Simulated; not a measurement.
Hydrogen passivation and dissociation of interface defects with a spread of activation energies: one step, computed by a small program.

All defects start passivated and lose hydrogen by HP -> P + H; no hydrogen is supplied. Activation energies are normally distributed.

Problem. A five-point average. b = k_d0 exp(-E_d/k_B T); the active share of one kind of site is 1 - exp(-b t). Gauss-Hermite nodes for a unit normal variable, z = 0, +/-1.355626, +/-2.856970 with weights 0.533333, 0.222076, 0.011257; the energy is E_d + s_d z.

Inputs (values chosen for the exercise, close to those used for dangling bonds at Si/SiO2): mean dissociation energy E_d = 2.6 eV; spread s_d = 0.11 eV; prefactor k_d0 = 2.2e+13 1/s; anneal temperature T = 1040 K; anneal time t = 130 s.

Ambient: vacuum.

Constants: k_B = 8.617333262e-05 eV/K.

Give: Nodes; active share, five points.

Solution.

Nodes:
```
z            weight  energy (eV)  rate (1/s)  active share
-2.856970  0.011257        2.286   1.845e+02         1.000
-1.355626  0.222076        2.451   2.921e+01         1.000
0.000000   0.533333        2.600   5.533e+00         1.000
1.355626   0.222076        2.749   1.048e+00         1.000
2.856970   0.011257        2.914   1.660e-01         1.000
```

active share, five points = 0.999999

The run behind this took 0.01 s of wall time on one thread of Intel Xeon at 2.3 GHz. The host was shared with other jobs, which can slow a run.
